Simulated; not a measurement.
Interface traps by the conductance method, one level: admittance against frequency.

MOS capacitor on an n-type substrate; psi is the band bending, negative in depletion; only majority carriers are counted. The traps exchange electrons with the conduction band; their admittance lies in parallel with Cd, and that pair in series with Cox and Rs. w = 2 pi f.

Cox = 3.9 eps0/EOT, LD = sqrt(eps0 eps_r Vt/(q Nd)), u = psi/Vt, Cd = (eps0 eps_r/(sqrt(2) LD)) |exp(u) - 1|/sqrt(exp(u) - u - 1); ns = Nd exp(u); tau = ft/(sn vth ns), Cit = q Nt ft (1 - ft)/Vt. With x = w tau: Gp/w = Cit x/(1 + x^2), Cp = Cd + Cit/(1 + x^2). Z = Rs + 1/(i w Cox) + 1/(Gp + i w Cp); the bridge reads 1/Z = Gm + i w Cm. Ignoring Rs: Gp/w = w Cox^2 Gm/[Gm^2 + w^2 (Cox - Cm)^2].

Inputs (values chosen for the exercise); band and dielectric values close to those of silicon:

| symbol | value | unit | meaning |
|---|---|---|---|
| T | 250 | K | temperature |
| eps_r | 11.5 |  | relative permittivity |
| Nd | 1.6e16 | cm^-3 | donor density |
| EOT | 3.8 | nm | equivalent oxide thickness |
| ps | -0.263 | V | band bending psi |
| sn | 8.6e-16 | cm^2 | capture cross-section for electrons |
| vth | 2.2e7 | cm/s | thermal velocity |
| Nt | 2.4e11 | cm^-2 | density of the level |
| Rs | 0.0021 | ohm cm^2 | series resistance times area |
| ft | 0.66 |  | occupation of the level at this bias |

Constants: q = 1.602176634e-19 C, kB = 1.380649e-23 J/K, Vt = kB T/q, eps0 = 8.8541878128e-14 F/cm where lengths are in cm. Results are converted to the units shown.

Admittance against frequency:
```
f (Hz)         x  Gp/w (nF/cm^2)  Cp (nF/cm^2)  Cm (nF/cm^2)  Gm/w (nF/cm^2)  extracted Gp/w (nF/cm^2)
11      0.030194          12.083        473.68        311.42          5.2206                    12.083
22      0.060388          24.099        472.59        311.08          10.427                    24.099
44       0.12078          47.679        468.29        309.75          20.739                    47.679
90       0.24704          93.256        451.01        304.26          41.457                    93.256
180      0.49409          159.06        395.46        284.82          76.093                    159.06
380       1.0431          200.09        265.34        225.23          116.48                    200.09
770       2.1136          154.84        146.78        142.85          112.35                    154.84
1600      4.3919          86.702        93.261        90.705          70.784                    86.702
3200      8.7837          45.015        78.644        74.115          38.051                    45.015
6600      18.116          22.041        74.736        69.478          18.810                    22.042
14000     38.429          10.416        73.790        68.343          8.9096                    10.416
28000     76.858          5.2104        73.587        68.098          4.4606                    5.2124
```

Gp/w goes from 12.1 through a maximum of 200 (at f = 380 Hz among the rows listed) to 5.21 nF/cm^2; the exact peak is 200 nF/cm^2 at 364 Hz. Cp falls from 474 towards Cd = 73.5 nF/cm^2 as the traps cease to follow. Among the rows the measured Gm/w is largest at 380 Hz.

A small program, about 0.01 s, one thread, Intel Xeon 2.30GHz (shared host): `OMP_NUM_THREADS=1 python calculate.py 2030149 2030150 out.jsonl`
